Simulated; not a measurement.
# Changing the insulator thickness t_ox

Model: MOS capacitor with interface traps: C-V stretch-out, conductance peak and subthreshold swing. Computed by a small Python program. Command: `OMP_NUM_THREADS=1 python calculate.py 3011958 3011959 out.jsonl mostraps sweep`. One thread of a shared host (Intel(R) Xeon(R) Processor @ 2.30GHz), about 0.01 s of CPU time with the checks.

Energies at the interface are counted from the valence band. psi > 0 means bending towards depletion, so the surface potential is -psi. Boltzmann statistics, full ionisation, no quantum confinement. Traps are neutral when filled up to E_n, with a sharp (zero-temperature) occupation.

Inputs (values chosen for the exercise, modelled on beta-Ga2O3, with an insulator like HfO2):
```
quantity                              value         unit
gap E_g                                4.76           eV
electron mass m_e                     0.272          m_0
valleys M_c                               1            -
hole mass m_h                          2.92          m_0
dielectric constant eps_s              10.6            -
doping N                            6.8e+15        cm^-3
insulator constant eps_ox              20.4            -
work-function difference phi_ms       -0.37            V
fixed charge N_f                    3.5e+11        cm^-2
trap density D_0                    2.7e+11  cm^-2 eV^-1
neutrality level E_n                   2.82           eV
band bending towards depletion psi     0.54            V
temperature T                           400            K
peak density D_1                    5.9e+11  cm^-2 eV^-1
peak width w                           0.12           eV
peak position E_p                      2.31           eV
```

Substrate: n-type. Trap spectrum: flat plus a Gaussian peak.

Constants: m_0 = 9.1093837015e-31 kg; k_B = 1.380649e-23 J/K; h = 6.62607015e-34 J s; k_B = 8.617333262e-05 eV/K; eps_0 = 8.8541878128e-12 F/m; e = 1.602176634e-19 C.

Method:
- N_c = 2 M_c (2 pi m_e k_B T/h^2)^(3/2) and N_v = 2 (2 pi m_h k_B T/h^2)^(3/2), masses in units of m_0.
- n_i = sqrt(N_c N_v) exp(-E_g/2 k_B T); E_F = E_g - k_B T ln(N_c/N); phi_B = (k_B T/e) ln(N/n_i); L_D = sqrt(eps_s eps_0 k_B T/(e^2 N)); C_ox = eps_ox eps_0/t_ox.
- With u = psi/k_B T and r = (n_i/N)^2: F = sqrt(exp(-u) + u - 1 + r (exp(u) - u - 1)); Q_s = +sign(u) sqrt(2) eps_s eps_0 (k_B T/e) F/L_D; C_s = (eps_s eps_0/(sqrt(2) L_D)) |1 - exp(-u) + r (exp(u) - 1)|/F; at high frequency, below strong inversion, the terms in r are dropped.
- D(E) = D_0 + D_1 exp(-(E - E_p)^2/2 w^2).
- E_F at the interface is E_s = E_F - psi; Q_it = -e int from E_n to E_s of D(E) dE; C_it = e D(E_s) (per volt); V_G = phi_ms - psi - (Q_s + Q_it + e N_f)/C_ox.
- C_LF = [1/C_ox + 1/(C_s + C_it)]^-1; C_HF = [1/C_ox + 1/C_s(HF)]^-1; high-low estimate D = [(1/C_LF - 1/C_ox)^-1 - (1/C_HF - 1/C_ox)^-1]/e; stretch-out |dV_G/d psi| = 1 + (C_s + C_it)/C_ox; swing factor at this bending (the subthreshold swing when psi lies between phi_B and 2 phi_B) S = ln(10) (k_B T/e)(1 + (C_s(HF) + C_it)/C_ox).

One run for each value:
```
insulator thickness t_ox (nm)  swing factor S (mV/decade)  C_HF (microF/cm^2)  stretch-out  gate voltage V_G (V)
1.5                                                 79.86            0.031718       1.0062               -0.9131
2.7                                                 80.26            0.031651       1.0112               -0.9156
5.0                                                 81.02            0.031524       1.0208               -0.9204
9.1                                                 82.37            0.031300       1.0378               -0.9290
17.0                                                84.98            0.030877       1.0706               -0.9454
30.0                                                89.26            0.030206       1.1247               -0.9725
55.0                                                97.51            0.028994       1.2286               -1.0246
100.0                                              112.35            0.027041       1.4156               -1.1184
```

Over the rows, swing factor S (mV/decade) rises from 79.9 to 112 (exponent d ln y / d ln x 0.0084 between the first rows and 0.24 between the last); C_HF (microF/cm^2) falls from 0.0317 to 0.0270 (exponent d ln y / d ln x -0.0036 between the first rows and -0.12 between the last); stretch-out rises from 1.01 to 1.42 (exponent d ln y / d ln x 0.0084 between the first rows and 0.24 between the last). At the low end the exponent of C_HF is 0.00, close to 0: the depletion capacitance rules the series. A thinner insulator raises C_ox, so the same traps and the same depletion layer cost less gate voltage.

Caution (all rows): traps deeper than about 24 k_B T and minority carriers reach equilibrium slowly or not at all, so the charges here are limits for very slow sweeps.
